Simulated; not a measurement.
# Inputs raised by 2 %, one at a time

Model: non-radiative capture by multiphonon emission, one effective mode. Computed by a small Python program. Command: `OMP_NUM_THREADS=1 python calculate.py 3014521 3014522 out.jsonl capture sens`. One thread of a shared host (Intel(R) Xeon(R) Processor @ 2.30GHz), about 0.05 s of CPU time with the checks.

The initial state (free carrier plus empty centre) lies dE above the final state; both have the same frequency and are displaced by dQ.

Inputs (values chosen for the exercise, with mass, screening and phonons like those of beta-Ga2O3): energy released dE = 0.267 eV; phonon energy hbar omega = 38.3 meV; Huang-Rhys factor S = 2.41; electron-phonon coupling W = 0.011 eV/(u^(1/2) angstrom); cell volume V = 1650 angstrom^3; degeneracy g = 1; broadening b = 30 meV; carrier mass m = 0.282 m_0; temperature T = 300 K; defect density N_t = 2e+15 cm^-3.

Centre: neutral.

Constants: hbar^2/u = 4.18015928e-03 eV angstrom^2; k_B = 8.617333262e-05 eV/K; hbar = 6.582119569e-16 eV s; k_B = 1.380649e-23 J/K; m_0 = 9.1093837015e-31 kg.

Method:
- dQ = sqrt(2 S (hbar^2/u)/hbar omega); relaxation energy lambda = S hbar omega; phonons needed P = dE/hbar omega; classical barrier E_b = (dE - lambda)^2/(4 lambda); occupation n = 1/(exp(hbar omega/k_B T) - 1).
- Huang-Rhys weight for a net emission of p phonons: L_p = exp(-S (2n + 1)) ((n + 1)/n)^(p/2) I_p(2 S sqrt(n (n + 1))), I_p the modified Bessel function.
- M_p = sum_m w_m <m_i|Q|(m + p)_f>^2 with Q counted from the final minimum and Boltzmann weights w_m for m = 0..24; <m_i|Q|k_f> = sqrt((hbar^2/u)/(2 hbar omega)) [sqrt(k) <m|k-1> + sqrt(k+1) <m|k+1>], with overlaps of oscillators displaced by d = sqrt(2 S) summed on 1500 points from -16 to 16 + d.
- The delta function is a Gaussian of standard deviation b at dE - p hbar omega.
- C_0 = V (2 pi/hbar) g W^2 sum_p M_p Gaussian_p. The sum runs over the seven p from round(P) - 3 to round(P) + 3; 1 angstrom^3 = 1e-24 cm^3.
- For a neutral centre the Sommerfeld factor is 1.
- C = s C_0; v = sqrt(3 k_B T/m); sigma = C/v; tau = 1/(C N_t).

Runs:
```
input moved                                          from        to  cross-section sigma (cm^2)  classical barrier E_b (eV)  capture time (s)  Sommerfeld factor s
base run                                                -         -                  8.2347e-17                    0.082660        2.7608e-07                    1
energy released dE (eV)                             0.267   0.27234                  7.5324e-17                    0.087791        3.0182e-07                    1
Huang-Rhys factor S                                  2.41    2.4582                  8.7123e-17                    0.079335        2.6094e-07                    1
electron-phonon coupling W (eV/(u^(1/2) angstrom))  0.011   0.01122                  8.5673e-17                    0.082660        2.6536e-07                    1
temperature T (K)                                     300       306                  8.2877e-17                    0.082660        2.7161e-07                    1
carrier mass m (m_0)                                0.282   0.28764                  8.3166e-17                    0.082660        2.7608e-07                    1
defect density N_t (cm^-3)                          2e+15  2.04e+15                  8.2347e-17                    0.082660        2.7066e-07                    1
```

Exponents ln(y'/y) / ln(x'/x):
```
input                       cross-section sigma  classical barrier E_b  capture time  Sommerfeld factor s
energy released dE                       -4.501                  3.041         4.501                    0
Huang-Rhys factor S                       2.847                 -2.073        -2.847                    0
electron-phonon coupling W                2.000                  0.000        -2.000                    0
temperature T                             0.324                  0.000        -0.824                    0
carrier mass m                            0.500                  0.000         0.000                    0
defect density N_t                        0.000                  0.000        -1.000                    0
```

To which inputs is each result most sensitive?

Among the inputs moved here: cross-section sigma answers most in size to energy released dE (exponent -4.501), next to Huang-Rhys factor S (+2.847); its exponent is below 0.0005 for defect density N_t. Classical barrier E_b answers most in size to energy released dE (exponent +3.041), next to Huang-Rhys factor S (-2.073); its exponent is below 0.0005 for electron-phonon coupling W, temperature T, carrier mass m, defect density N_t. Capture time answers most in size to energy released dE (exponent +4.501), next to Huang-Rhys factor S (-2.847); its exponent is below 0.0005 for carrier mass m. Its exponent -1.000 in defect density N_t: tau = 1/(C N_t). Sommerfeld factor s hardly depends on these (all exponents below 0.005).

Extremes, crossings and ranges named in words are read from the listed rows.
